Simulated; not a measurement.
Interface traps by the conductance method, one level: admittance against frequency.

MOS capacitor on an n-type substrate; psi is the band bending, negative in depletion; only majority carriers are counted. The traps exchange electrons with the conduction band; their admittance lies in parallel with Cd, and that pair in series with Cox and Rs. w = 2 pi f.

Cox = 3.9 eps0/EOT, LD = sqrt(eps0 eps_r Vt/(q Nd)), u = psi/Vt, Cd = (eps0 eps_r/(sqrt(2) LD)) |exp(u) - 1|/sqrt(exp(u) - u - 1); ns = Nd exp(u); tau = ft/(sn vth ns), Cit = q Nt ft (1 - ft)/Vt. With x = w tau: Gp/w = Cit x/(1 + x^2), Cp = Cd + Cit/(1 + x^2). Z = Rs + 1/(i w Cox) + 1/(Gp + i w Cp); the bridge reads 1/Z = Gm + i w Cm. Ignoring Rs: Gp/w = w Cox^2 Gm/[Gm^2 + w^2 (Cox - Cm)^2].

Inputs (values chosen for the exercise); band and dielectric values close to those of silicon:
```
symbol    value      unit                               meaning
T           300         K                           temperature
eps_r      11.8                           relative permittivity
Nd       6.9e15     cm^-3                         donor density
EOT         2.9        nm            equivalent oxide thickness
ps       -0.292         V                      band bending psi
sn      1.3e-16      cm^2   capture cross-section for electrons
vth       2.3e7      cm/s                      thermal velocity
Nt         2e10     cm^-2                  density of the level
Rs            0  ohm cm^2          series resistance times area
ft         0.82            occupation of the level at this bias
```

Constants: q = 1.602176634e-19 C, kB = 1.380649e-23 J/K, Vt = kB T/q, eps0 = 8.8541878128e-14 F/cm where lengths are in cm. Results are converted to the units shown.

Admittance against frequency:
```
f (Hz)         x  Gp/w (nF/cm^2)  Cp (nF/cm^2)  Cm (nF/cm^2)  Gm/w (nF/cm^2)  extracted Gp/w (nF/cm^2)
1.1     0.022093         0.40399        64.868        61.516         0.36333                   0.40399
2.5     0.050211         0.91630        64.830        61.484         0.82412                   0.91630
5.4      0.10846          1.9611        64.664        61.336          1.7643                    1.9611
12       0.24101          4.1673        63.872        60.633          3.7537                    4.1673
26       0.52219          7.5066        60.957        58.029          6.7930                    7.5066
58        1.1649          9.0420        54.344        52.032          8.2695                    9.0420
130       2.6110          6.1106        48.922        47.019          5.6377                    6.1106
280       5.6236          3.1535        47.142        45.354          2.9179                    3.1535
620       12.452          1.4598        46.699        44.938          1.3517                    1.4598
1400      28.118         0.64983        46.605        44.849         0.60180                   0.64983
3000      60.253         0.30355        46.586        44.833         0.28112                   0.30355
```

Gp/w goes from 0.404 through a maximum of 9.04 (at f = 58 Hz among the rows listed) to 0.304 nF/cm^2; the exact peak is 9.15 nF/cm^2 at 49.8 Hz. Cp falls from 64.9 towards Cd = 46.6 nF/cm^2 as the traps cease to follow. Among the rows the measured Gm/w is largest at 58 Hz.

A small program, about 0.01 s, one thread, Intel Xeon 2.30GHz (shared host): `OMP_NUM_THREADS=1 python calculate.py 2030076 2030077 out.jsonl`

The run behind this took under 0.01 s on one thread of Intel Xeon at 2.3 GHz. The machine was shared, so the time is rough.
